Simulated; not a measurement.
Competing polymorphs of an oxide film: bulk, surface, grain-boundary, dopant and field terms. Changing the temperature T. Computed by a small Python program. Command: `OMP_NUM_THREADS=1 python calculate.py 3031543 3031544 out.jsonl polymorph sweep`. One thread of a shared host (Intel(R) Xeon(R) Processor @ 2.30GHz), about 0.01 s of CPU time with the checks.

Phases: monoclinic m (reference), polar orthorhombic o, tetragonal t. Free energies per formula unit (f.u.); 1 J/m^2 x angstrom^3/nm = 6.241509 meV.

Inputs (values chosen for the exercise, of the order of those of hafnia and zirconia):
```
quantity                                  value          unit
energy of the polar phase o over m         62.6      meV/f.u.
energy of the tetragonal phase t over m     146      meV/f.u.
entropy of o over m                      0.0021  meV/(f.u. K)
entropy of t over m                       0.055  meV/(f.u. K)
surface energy of m                        2.91         J/m^2
surface energy of o                         2.4         J/m^2
surface energy of t                        2.15         J/m^2
volume per formula unit Omega              34.5    angstrom^3
film thickness h                             18            nm
grain radius R                                6            nm
dopant content x                            3.1             %
shift of o per % of dopant                 -6.5      meV/f.u.
shift of t per % of dopant                  -19      meV/f.u.
width sigma of ln R                        0.54             -
interlayer thickness (SiO2)                0.43            nm
```

Geometry: free particles.

permittivities of m, o, t: 21  26  37

Method:
- Bulk term b = H - T S + (shift) x, zero for m. The undoped bulk turns from m to t at T = H_t/S_t.
- Area per volume: A = 3/R for a sphere; G = b + gamma Omega A.
- With G = b + gamma Omega A (b the bulk free energy per formula unit, A the area per volume), two phases i, j cross at A_ij = (b_j - b_i)/(Omega (gamma_i - gamma_j)); o has a window only if A_mo < A_ot.
- Grain radii are log-normal by volume with median R and width sigma; the share with A above A* is that with radius below R*, R* = 3/A* (all if A* <= 0), share = (1/2) erfc[-ln(R*/R)/(sqrt 2 sigma)]. Effective permittivity of a layer of thickness h built of such grains, taken in parallel: sum of share x eps; EOT = interlayer + 3.9 h/eps.

One run for each value:
```
temperature T (K)  G(o) - G(m) (meV/f.u.)  G(t) - G(o) (meV/f.u.)  share of o  A_ot (1/nm)
200                               -12.880                   7.153     0.35844      0.63288
350                               -13.195                  -0.782     0.17285      0.48548
500                               -13.510                  -8.717     0.00000      0.33808
650                               -13.825                 -16.652     0.00000      0.19068
800                               -14.140                 -24.587     0.00000      0.04328
950                               -14.455                 -32.522     0.00000     -0.10412
1100                              -14.770                 -40.457     0.00000     -0.25152
1250                              -15.085                 -48.392     0.00000     -0.39892
1400                              -15.400                 -56.327     0.00000     -0.54632
```

Describe and explain the trends.

Over the rows, G(o) - G(m) (meV/f.u.) falls from -12.9 to -15.4; G(t) - G(o) (meV/f.u.) falls from 7.15 to -56.3; share of o falls from 0.358 to 0, flat over part of the range. G(t) - G(o) falls by 0.053 meV per kelvin, the entropy excess of t over o, and changes sign between 200 and 350 K: of these two phases t is the lower when hot and o when cold.

Caution (all rows): this is an equilibrium ranking; real films often keep the phase that nucleates first on cooling from t.

Extremes, crossings and ranges named in words are read from the listed rows.
